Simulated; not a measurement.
# Interface traps by the conductance method, one level: what changes with what

MOS capacitor on an n-type substrate; psi is the band bending, negative in depletion; only majority carriers are counted. The traps exchange electrons with the conduction band; their admittance lies in parallel with Cd, and that pair in series with Cox and Rs. w = 2 pi f.

Parameters, values chosen for the exercise; band and dielectric values close to those of germanium:

| symbol | value | unit | meaning |
|---|---|---|---|
| T | 300 | K | temperature |
| eps_r | 15.8 |  | relative permittivity |
| Nd | 1e17 | cm^-3 | donor density |
| EOT | 18 | nm | equivalent oxide thickness |
| ps | -0.167 | V | band bending psi |
| sn | 3e-15 | cm^2 | capture cross-section for electrons |
| vth | 3.3e7 | cm/s | thermal velocity |
| Nt | 2.4e11 | cm^-2 | density of the level |
| Rs | 0.024 | ohm cm^2 | series resistance times area |
| ft | 0.68 |  | occupation of the level at this bias |

Constants: q = 1.602176634e-19 C, kB = 1.380649e-23 J/K, Vt = kB T/q, eps0 = 8.8541878128e-14 F/cm where lengths are in cm. Results are converted to the units shown.

Each table varies one quantity; the others keep the values above.

## Admittance against frequency

Cox = 3.9 eps0/EOT, LD = sqrt(eps0 eps_r Vt/(q Nd)), u = psi/Vt, Cd = (eps0 eps_r/(sqrt(2) LD)) |exp(u) - 1|/sqrt(exp(u) - u - 1); ns = Nd exp(u); tau = ft/(sn vth ns), Cit = q Nt ft (1 - ft)/Vt. With x = w tau: Gp/w = Cit x/(1 + x^2), Cp = Cd + Cit/(1 + x^2). Z = Rs + 1/(i w Cox) + 1/(Gp + i w Cp); the bridge reads 1/Z = Gm + i w Cm. Ignoring Rs: Gp/w = w Cox^2 Gm/[Gm^2 + w^2 (Cox - Cm)^2].

Results:
```
f (Hz)	x	Gp/w (nF/cm^2)	Cp (nF/cm^2)	Cm (nF/cm^2)	Gm/w (nF/cm^2)	extracted Gp/w (nF/cm^2)
1.1e5	0.030334	9.8087	604.66	145.64	0.92076	15.868
2.4e5	0.066182	21.327	603.54	145.59	2.0069	34.457
5.2e5	0.14339	45.476	598.43	145.34	4.3275	73.037
1.1e6	0.30334	89.905	577.68	144.31	8.9669	141.07
2.5e6	0.68940	151.25	500.68	139.55	18.425	220.64
5.5e6	1.5167	148.74	379.36	126.67	29.148	210.48
1.2e7	3.3091	89.624	308.38	110.16	35.973	166.21
5.8e7	15.994	20.157	282.56	55.547	57.223	96.381
1.3e8	35.849	9.0214	281.55	18.819	42.355	49.126
2.8e8	77.213	4.1911	281.35	4.7026	22.679	23.488
```

Estimate the missing row, f = 2.6e7 Hz.

Computed row:
```
f (Hz)	x	Gp/w (nF/cm^2)	Cp (nF/cm^2)	Cm (nF/cm^2)	Gm/w (nF/cm^2)	extracted Gp/w (nF/cm^2)
2.6e7	7.1697	44.281	287.47	91.707	47.332	142.00
```

With this row back in the table: Gp/w goes from 9.81 through a maximum of 151 (at f = 2.5e6 Hz among the rows listed) to 4.19 nF/cm^2; the exact peak is 162 nF/cm^2 at 3.63e6 Hz. Cp falls from 605 towards Cd = 281 nF/cm^2 as the traps cease to follow. Among the rows the measured Gm/w is largest at 5.8e7 Hz. In the last row the extracted value is 5.60 times the true one: the loss in Rs grows with frequency and passes for traps.

## Sensitivity to the trap density

Same model as above.

At the peak frequency, f = 3.6264e6 Hz.

Results:
```
Nt (cm^-2)	Cit/Cox	Gp/w (nF/cm^2)	Cm (nF/cm^2)	Gm/w (nF/cm^2)
6.4e9	0.04499	4.315	114.2	7.863
1.7e10	0.1195	11.46	115.2	9.093
4.6e10	0.3234	31.02	118.0	12.13
1.2e11	0.8436	80.91	124.9	18.07
3.3e11	2.320	222.5	140.6	26.19
2.3e12	16.17	1551	177.0	26.11
6.2e12	43.58	4181	184.7	22.82
```

Estimate the missing row, Nt = 8.7e11 cm^-2.

Computed row:
```
Nt (cm^-2)	Cit/Cox	Gp/w (nF/cm^2)	Cm (nF/cm^2)	Gm/w (nF/cm^2)
8.7e11	6.116	586.6	161.3	29.06
```

With this row back in the table: Gp/w is proportional to Nt, while the reading Gm/w goes from 7.86 through a maximum of 29.1 (at Nt = 8.7e11 among the rows listed) to 22.8 nF/cm^2, as Nt^(0.15) between the first two rows and Nt^(-0.14) between the last two. Once Cit exceeds Cox the oxide limits the signal, and the extraction rests on the small difference Cox - Cm.

Range of the model: In a narrow-gap semiconductor minority carriers respond as well once the bending nears the inversion point; they are left out.

Numbers from a small program (`OMP_NUM_THREADS=1 python calculate.py 2030093 2030094 out.jsonl`; about 0.01 s on one thread of a shared Intel Xeon 2.30GHz).
